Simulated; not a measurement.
Short-period [001] superlattice in sp3s* tight binding, step by step. Values are carried at full precision from step to step, so a last printed digit may differ when a step is redone from the rounded ones.

sp3s* tight binding, nearest neighbours only: anion (a) at 0, cation (c) at a/4 (1,1,1), orbitals s, px, py, pz, s* on each; k in units of 2 pi/a. With phases e_j = exp(i (pi/2) k.n_j) for n = (1,1,1), (1,-1,-1), (-1,1,-1), (-1,-1,1): g0 = (e1+e2+e3+e4)/4, g1 = (e1+e2-e3-e4)/4, g2 = (e1-e2+e3-e4)/4, g3 = (e1-e2-e3+e4)/4. The diagonal holds the levels Esa, Epa, Exa (s*) and Esc, Epc, Exc. Anion-cation block: <sa|sc> = Vss g0; <sa|xc> = Vsapc g1; <xa|sc> = -Vscpa g1; <xa|xc> = Vxx g0; <xa|yc> = <ya|xc> = Vxy g3, <xa|zc> = <za|xc> = Vxy g2, <ya|zc> = <za|yc> = Vxy g1; <s*a|xc> = Vxapc g1; <xa|s*c> = -Vpaxc g1; y and z take g2 and g3 in place of g1; s-s* and s*-s* vanish.

Inputs chosen for the exercise (A near a published set for InAs, B for AlAs; the strain from their mismatch of about 7 % is left out; the results hold for these values, not for the real material):
- pA = (-9.561, 0.911, -2.718, 3.712, 7.425, 6.727, -5.614, 1.841, 4.466, 3.041, 5.442, 3.381, 3.9) eV (order Esa, Epa, Esc, Epc, Exa, Exc, Vss, Vxx, Vxy, Vsapc, Vscpa, Vxapc, Vpaxc)
- pB = (-7.548, 0.982, -1.161, 3.594, 7.502, 6.74, -6.656, 1.878, 4.283, 5.116, 5.506, 4.527, 4.985) eV (the same for B)
- dEv = 0.8 eV (valence offset: Ev(B) lies this far below Ev(A))
- n = 1 (monolayers of A)
- m = 1 (monolayers of B)

## Band line-up of the two bulk crystals

Edges on the common scale: Ev, the conduction level at Gamma, the minimum on (kx,0,0) for kx from 0.5 to 1, and the level at X.

Edges (eV):

| crystal | Ev | Gamma | Delta minimum | X |
|---|---|---|---|---|
| A | 0.0000 | 0.4366 | 2.2758 | 2.2758 |
| B | -0.8000 | 2.2274 | 1.4764 | 1.5055 |

For Gamma electrons A is the well, 1.791 eV deep; for X electrons B is, 0.770 eV deep; holes sit in A.

## Shifted levels

Planes alternate anion, cation along [001], a/4 apart; at zero in-plane momentum s, pz, s* form one block. All levels of A are shifted so that its Ev (lower root of [[Epa, Vxx], [Vxx, Epc]]) is 0, and those of B so that its Ev is -dEv. A monolayer is an anion plane and the cation plane above it; an anion between unlike cations takes the mean of the two anion levels; each bond takes the couplings of its cation. Block from an anion to the cation above: U with Vss/2 (s,s), Vsapc/2 (s,z), -Vscpa/2 (z,s), Vxx/2 (z,z), Vxapc/2 (s*,z), -Vpaxc/2 (z,s*); to the cation below: the same with the s-z and s*-z signs reversed. The cell of n + m monolayers is closed with the phase exp(2 pi i q). No spin-orbit coupling. In this block 2 (n + m) levels are filled.

Parameters in the order Esa, Epa, Esc, Epc, Exa, Exc, Vss, Vxx, Vxy, Vsapc, Vscpa, Vxapc, Vpaxc. Find Ev of each set and shift the levels.

Ev before the shift (eV): A -0.0017, B 0.0005

Levels (eV):

| plane | s | p | s* |
|---|---|---|---|
| anion A | -9.5593 | 0.9127 | 7.4267 |
| cation A | -2.7163 | 3.7137 | 6.7287 |
| anion B | -8.3485 | 0.1815 | 6.7015 |
| cation B | -1.9615 | 2.7935 | 5.9395 |
| interface anion | -8.9539 | 0.5471 | 7.0641 |

## The matrix for n = 1, m = 1 at q = 0

Planes in the order a1, c1, a2, c2, ...; the A cations come first.

H (eV):
```
        sa1     za1     *a1     sc1     zc1     *c1     sa2     za2     *a2     sc2     zc2     *c2
sa1  -8.954       0       0  -2.807   1.520       0       0       0       0  -3.328  -2.558       0
za1       0   0.547       0  -2.721   0.920  -1.950       0       0       0   2.753   0.939   2.493
*a1       0       0   7.064       0   1.690       0       0       0       0       0  -2.264       0
sc1  -2.807  -2.721       0  -2.716       0       0  -2.807   2.721       0       0       0       0
zc1   1.520   0.920   1.690       0   3.714       0  -1.520   0.920  -1.690       0       0       0
*c1       0  -1.950       0       0       0   6.729       0   1.950       0       0       0       0
sa2       0       0       0  -2.807  -1.520       0  -8.954       0       0  -3.328   2.558       0
za2       0       0       0   2.721   0.920   1.950       0   0.547       0  -2.753   0.939  -2.493
*a2       0       0       0       0  -1.690       0       0       0   7.064       0   2.264       0
sc2  -3.328   2.753       0       0       0       0  -3.328  -2.753       0  -1.962       0       0
zc2  -2.558   0.939  -2.264       0       0       0   2.558   0.939   2.264       0   2.793       0
*c2       0   2.493       0       0       0       0       0  -2.493       0       0       0   5.939
```

## Levels of the small cell

Diagonalise (s, pz, s* block of a cell with n = 1, m = 1; px and py are apart). The lowest 4 levels are filled. Give the share of the cation weight of the lowest empty level that lies on the A cations, c1.

levels (eV): -12.625  -10.374  -7.175  -0.388  1.191  1.788  2.336  4.303  6.411  7.064  9.445  9.836

share on A cations = 0.708

The lowest empty level is number 5, at 1.191 eV.

## Checks

- Cell of two equal monolayers against the bulk levels at Gamma and X: they agree to 1e-10 or better.

Computed by a small Python program: `OMP_NUM_THREADS=1 python calculate.py 1451244 1451245 out.jsonl` (the numbers bound the seed that draws the inputs); one thread of a shared host (Intel(R) Xeon(R) Processor @ 2.30GHz), about 0.6 s for the whole set of steps.
